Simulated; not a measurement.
What moves the results: short-period [001] superlattice in sp3s* tight binding. A value that a table varies takes the place of the one given here.

Planes alternate anion, cation along [001], a/4 apart; at zero in-plane momentum s, pz, s* form one block. All levels of A are shifted so that its Ev (lower root of [[Epa, Vxx], [Vxx, Epc]]) is 0, and those of B so that its Ev is -dEv. A monolayer is an anion plane and the cation plane above it; an anion between unlike cations takes the mean of the two anion levels; each bond takes the couplings of its cation. Block from an anion to the cation above: U with Vss/2 (s,s), Vsapc/2 (s,z), -Vscpa/2 (z,s), Vxx/2 (z,z), Vxapc/2 (s*,z), -Vpaxc/2 (z,s*); to the cation below: the same with the s-z and s*-z signs reversed. The cell of n + m monolayers is closed with the phase exp(2 pi i q). No spin-orbit coupling. In this block 2 (n + m) levels are filled.

For the two lowest empty levels at q = 0: energy, share of the cation weight on A, and Gamma character, the share of the cation amplitudes with Fourier index |j|/(n + m) < 1/4 along the stack (near 1: Gamma-like, near 0: folded from X).

Parameters, chosen for this exercise (A near a published set for InP, B for GaP; the strain from their mismatch of about 7 % is left out; shifted at random, so the results belong to these values and not to a real crystal):
- pA = (-8.527, 0.874, -1.481, 4.044, 8.266, 7.076, -5.362, 1.882, 4.245, 2.223, 5.586, 3.471, 4.481) eV (order Esa, Epa, Esc, Epc, Exa, Exc, Vss, Vxx, Vxy, Vsapc, Vscpa, Vxapc, Vpaxc)
- pB = (-8.094, 1.127, -2.205, 4.108, 8.525, 7.185, -7.482, 2.155, 5.138, 4.265, 6.329, 4.651, 5.085) eV (the same for B)
- dEv = 0.39 eV (valence offset: Ev(B) lies this far below Ev(A))
- a = 5.874 angstrom (lattice constant, taken common; strain is left out)
- nw = 10 (monolayers of A)
- n2 = 5 (monolayers of A)
- m2 = 8 (monolayers of B)

## Equal layers of growing thickness

n = m.

Lowest empty levels:

| n = m | layer (angstrom) | E1 (eV) | on A | Gamma | E2 (eV) | on A | Gamma |
|---|---|---|---|---|---|---|---|
| 2 | 5.9 | 1.8345 | 0.71 | 0.92 | 2.1286 | 0.36 | 0.00 |
| 3 | 8.8 | 1.8000 | 0.77 | 0.99 | 2.0864 | 0.19 | 0.00 |
| 4 | 11.7 | 1.7578 | 0.82 | 0.99 | 2.0525 | 0.11 | 0.00 |
| 6 | 17.6 | 1.6761 | 0.90 | 0.99 | 2.0112 | 0.04 | 0.00 |
| 8 | 23.5 | 1.6120 | 0.94 | 1.00 | 1.9920 | 0.02 | 0.00 |
| 10 | 29.4 | 1.5663 | 0.96 | 1.00 | 1.9027 | 0.91 | 0.99 |
| 12 | 35.2 | 1.5340 | 0.97 | 1.00 | 1.8102 | 0.93 | 0.99 |
| 14 | 41.1 | 1.5107 | 0.98 | 1.00 | 1.7418 | 0.95 | 1.00 |
| 18 | 52.9 | 1.4804 | 0.99 | 1.00 | 1.6488 | 0.97 | 1.00 |

The lowest level is Gamma-like on all rows: the X levels of both layers lie too high to be reached. At n = 18 the lowest level lies 0.067 eV above the lowest bulk edge of the two crystals, with 99 % of its cation weight on A.

## Miniband width against barrier thickness

nw monolayers of A and m of B; lowest empty level at q = 0 and q = 1/2. The decay constant is ln(width(4)/width(6)) over two monolayers, each a/2 thick.

Lowest miniband:

| m | E(q = 0) (eV) | E(q = 1/2) (eV) | width (meV) | Gamma character |
|---|---|---|---|---|
| 1 | 1.4766 | 1.6465 | 169.908 | 0.99 |
| 2 | 1.5126 | 1.6180 | 105.373 | 1.00 |
| 3 | 1.5343 | 1.5991 | 64.769 | 1.00 |
| 4 | 1.5473 | 1.5871 | 39.830 | 1.00 |
| 5 | 1.5551 | 1.5796 | 24.460 | 1.00 |
| 6 | 1.5599 | 1.5749 | 15.018 | 1.00 |
| 8 | 1.5646 | 1.5702 | 5.661 | 1.00 |

decay constant = 0.1660 1/angstrom

The width falls from 169.9 to 5.66 meV, as exp(-kappa d) with kappa = 0.166 1/angstrom, which stands for the decay constant of the barrier at this energy: each monolayer costs a factor 1.63. The level at q = 0 rises by 88 meV towards that of a single well.

## What each change does

A cell with n = n2 and m = m2. Each row changes one parameter from the base and keeps the others.

Results:

| case | E1 (eV) | A share 1 | Gamma 1 | E2 (eV) | A share 2 | Gamma 2 |
|---|---|---|---|---|---|---|
| base | 1.7399 | 0.87 | 0.99 | 1.9922 | 0.02 | 0.00 |
| n2 = 7 | 1.6446 | 0.92 | 1.00 | 1.9920 | 0.02 | 0.00 |
| m2 = 10 | 1.7449 | 0.88 | 0.99 | 1.9820 | 0.01 | 0.00 |
| dEv = 0.49 eV | 1.7228 | 0.86 | 0.99 | 1.8941 | 0.02 | 0.00 |

The largest shifts from the base row, up to three for each result and ties (the steps differ in size, so this ranks the rows, not the parameters). E1 (eV): n2 -0.0953, dEv -0.0172, m2 +0.0049. A share 1: n2 +0.05, dEv -0.01, m2 +0.00. Gamma 1: n2 +0.00; unchanged at the printed digits by m2 and dEv. E2 (eV): dEv -0.0981, m2 -0.0102, n2 -0.0002. A share 2: m2 -0.01; unchanged at the printed digits by n2 and dEv. Gamma 2: unchanged at the printed digits by n2, m2 and dEv.

Run: a small program, `OMP_NUM_THREADS=1 python calculate.py 1481038 1481039 out.jsonl`; Intel(R) Xeon(R) Processor @ 2.30GHz, one thread, shared host; about 0.3 s of CPU time with all checks.
